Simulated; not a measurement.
Inside a calculation. Model: rectangular fin or nanosheet with a gate all round, subbands and threshold shift from confinement.

Numbers from a small program (`OMP_NUM_THREADS=1 python calculate.py 2350051 2350052 out.jsonl`; about 0.1 s on one thread of a shared Intel Xeon 2.30GHz). Printed values are rounded.

Undoped body with a flat potential across it, hard walls, transport along x. One isotropic valley (g = 1, mx = my = mz = me). Non-parabolicity enters the subband edges through E (1 + al E) = gamma, so E = 2 gamma/(1 + sqrt(1 + 4 al gamma)); motion within a subband is taken as parabolic with the band-edge mass. Energies are counted from the bulk band edge.

Parameters, values chosen for the exercise; masses close to those of GaAs: temperature T = 77 K; mass at the band edge me = 0.0672 m0; non-parabolicity al = 0.59 1/eV; width (along y) t = 12.7 nm; widening of the box by penetration into the insulator dl = 0.2 nm; height (along z) H = 12.7 nm.

Constants: q = 1.602176634e-19 C, kB = 1.380649e-23 J/K, hbar = 1.054571817e-34 J s, m0 = 9.1093837015e-31 kg, Vt = kB T/q, hbar^2/(2 m0) = 0.0380998212 eV nm^2. Results are converted to the units shown.

## Lowest subbands

gamma = C pi^2 [a^2/(my (t + dl)^2) + b^2/(mz (H + dl)^2)], C = hbar^2/(2 m0). List the 4 lowest, labelled by quantum numbers, with degeneracy g and N_k: N_k = g sqrt(2 mx m0 kB T/(pi hbar^2)).

```
subband    E_k (eV)  g  N_k (cm^-1)
1,1      0.06477620  1   6.103515e5
1,2       0.1541160  1   6.103515e5
2,1       0.1541160  1   6.103515e5
2,2       0.2361147  1   6.103515e5
```

## Threshold shift

Each subband has N_k = g sqrt(2 mx m0 kB T/(pi hbar^2)); without degeneracy n = exp(EF/Vt) sum N_k exp(-E_k/Vt). Classical value Nc times t H, Nc = sum over valleys of 2 g (m m0 kB T/(2 pi hbar^2))^1.5 with m = (mx my mz)^(1/3). Threshold shift dVT = Vt ln(classical value/sum N_k exp(-E_k/Vt)). Use the subbands listed.

shares, subband 1,1 to 2,2 (%): 99.99972  0.00014  0.00014  0.00000
sum N_k exp(-E_k/Vt) = 35.14563 cm^-1
Nc = 5.684341e16 cm^-3
classical value = 91682.74 cm^-1
dVT = 52.19755 mV

With all subbands dVT = 52.20 mV. The lowest edge lies at 64.8 meV; dVT is smaller than that, since sum N_k exp(-(E_k - E_1)/Vt) exceeds the classical value.
